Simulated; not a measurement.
Inside a calculation. Model: Schottky barrier with interface states (Cowley-Sze model), image lowering and contact resistance. Computed by a small Python program that keeps every step. Command: `OMP_NUM_THREADS=1 python calculate.py 3019543 3019544 out.jsonl pinning walk`. One thread of a shared host (Intel(R) Xeon(R) Processor @ 2.30GHz), about 0.01 s of CPU time with the checks. Intermediate numbers are printed to about 6 digits and carried at full precision; extremes and crossings named in words are read from the listed rows.

An n-type semiconductor under a metal. The barrier lies between the Schottky-Mott limit phi_M - chi and the Bardeen limit E_g - E_n, E_n being the neutrality level of the interface states; the space-charge term of the full Cowley-Sze expression is left out.

Inputs (values chosen for the exercise, with gap, mass and screening modelled on beta-Ga2O3):
```
quantity                                       value         unit
gap E_g                                         4.73           eV
electron affinity chi                           3.75           eV
metal work function phi_M                       4.13           eV
neutrality level E_n above the valence band     1.05           eV
interface-state density D                    7.3e+12  cm^-2 eV^-1
dipole layer thickness delta                    0.29           nm
dipole layer constant eps_i                        1            -
dielectric constant eps_s                       10.1            -
electron mass m_e                              0.281          m_0
valleys M_c                                        1            -
donor density N                              8.5e+15        cm^-3
temperature T                                    300            K
reverse bias V_r                                 3.8            V
```

Pinning factor from: interface states.

Constants: e = 1.602176634e-19 C; eps_0 = 8.8541878128e-12 F/m; k_B = 8.617333262e-05 eV/K; m_0 = 9.1093837015e-31 kg; k_B = 1.380649e-23 J/K; h = 6.62607015e-34 J s; hbar = 1.054571817e-34 J s.

## Pinning factor and barrier

S = 1/(1 + e^2 D delta/(eps_i eps_0)); for D per eV, e^2 D is the number e x D in SI units, with 1 cm^-2 = 1e4 m^-2. phi_B = S (phi_M - chi) + (1 - S)(E_g - E_n); the hole barrier is E_g - phi_B.

pinning factor S = 0.723027

Schottky-Mott barrier = 0.38 eV

Bardeen barrier = 3.68 eV

barrier phi_B = 1.29401 eV

hole barrier = 3.43599 eV

The contact is weakly pinned: the barrier follows the metal.

## Depletion layer and image lowering under reverse bias

N_c = 2 M_c (2 pi m_e k_B T/h^2)^(3/2); xi = E_c - E_F solves N = N_c F_1/2(-xi/k_B T) (bisection; full ionisation). F_1/2(eta) = (2/sqrt(pi)) int_0^infinity sqrt(x)/(1 + exp(x - eta)) dx, by the trapezoid rule in t = sqrt(x) with step 0.02 up to t = 12 (for eta < -12 by exp(eta) - exp(2 eta)/2^(3/2)). V_bi = phi_B - xi; W = sqrt(2 eps_s eps_0 (V_bi + V_r - k_B T/e)/(e N)); field at the metal E_m = e N W/(eps_s eps_0); image lowering sqrt(e E_m/(4 pi eps_s eps_0)).

N_c = 3.73793e+18 cm^-3

xi = 0.157320 eV

built-in voltage V_bi = 1.13669 V

depletion width W = 803.088 nm

field E_m = 122299 V/cm

image lowering = 0.0417567 eV

## Thermionic current

A* = 4 pi e m_e M_c k_B^2/h^3 (a simple valley count); J_s = A* T^2 exp(-phi/k_B T). J_0 uses phi_B; the reverse current uses phi_B less the image lowering, times 1 - exp(-V_r/k_B T).

Richardson constant A* = 33.7687 A cm^-2 K^-2

J_0 = 5.55061e-16 A/cm^2

thermionic reverse current = 2.79140e-15 A/cm^2

Image lowering raises the reverse current by a factor 5.03.

## Tunnelling scale and contact resistivity

E_00 = (e hbar/2) sqrt(N/(m_e eps_s eps_0)), E_0 = E_00 coth(E_00/k_B T); scaling form of the contact resistivity rho_c = (k_B/(e A* T)) exp(phi_B/E_0), which is the thermionic result when E_00 << k_B T and keeps only the leading exponential of tunnelling when E_00 >> k_B T; image lowering is left out of it.

E_00 = 0.00101607 eV

E_00/k_B T = 0.0393033

E_0 = 0.0258653 eV

contact resistivity rho_c = 4.53907e+13 ohm cm^2

With the usual bounds 0.5 and 5 on E_00/k_B T the regime is thermionic emission; so large a rho_c means a blocking contact.

## Choosing the metal

The formulas are those given above.

Against work function:
```
phi_M (eV)  Schottky-Mott (eV)  phi_B (eV)  J_0 (A/cm^2)  rho_c (ohm cm^2)
3.75                      0.00     1.01926   2.29057e-11       1.10596e+09
3.98                      0.23     1.18556   3.68374e-14       6.85420e+11
4.21                      0.46     1.35185   5.92427e-17       4.24789e+14
4.44                      0.69     1.51815   9.52753e-20       2.63263e+17
4.66                      0.91     1.67721   2.02670e-22       1.23369e+20
4.89                      1.14     1.84351   3.25938e-25       7.64578e+22
5.12                      1.37     2.00981   5.24181e-28       4.73847e+25
5.35                      1.60     2.17610   8.43000e-31       2.93667e+28
```

A span of 1.60 eV in work function moves the barrier by 1.157 eV (slope S = 0.723) and rho_c by 19.4 decades. The barrier equals its Schottky-Mott value only at phi_M = chi + E_g - E_n = 7.43 eV, where the interface states are neutral (beyond the work function of any metal).

## Doping the contact

Regimes: thermionic below E_00/k_B T = 0.5, field emission above 5.

Against doping:
```
N (cm^-3)  1e10/sqrt(N)   E_00/k_B T  rho_c (ohm cm^2)                     regime
1.00e+16    1.00000e+02  4.26304e-02       4.51850e+13        thermionic emission
1.00e+17    3.16228e+01  1.34809e-01       3.44680e+13        thermionic emission
1.00e+18    1.00000e+01  4.26304e-01       2.75706e+12        thermionic emission
3.00e+18    5.77350e+00  7.38380e-01       2.65069e+10  thermionic-field emission
1.00e+19    3.16228e+00  1.34809e+00       1.03958e+06  thermionic-field emission
3.00e+19    1.82574e+00  2.33496e+00       1.16627e+01  thermionic-field emission
1.00e+20    1.00000e+00  4.26304e+00       1.06413e-03  thermionic-field emission
3.00e+20    5.77350e-01  7.38380e+00       7.47832e-06             field emission
1.00e+21    3.16228e-01  1.34809e+01       3.48554e-07             field emission
```

Even over the thermionic rows rho_c falls by a factor 16, since the barrier is many E_0 high, and then it falls faster, by 20.1 decades in all; in field emission ln rho_c is linear in 1/sqrt(N). It stays above 1e-7 ohm cm^2 at every listed doping.

Checks made by the program: charge in the layer against the field (relative difference below 1e-10).
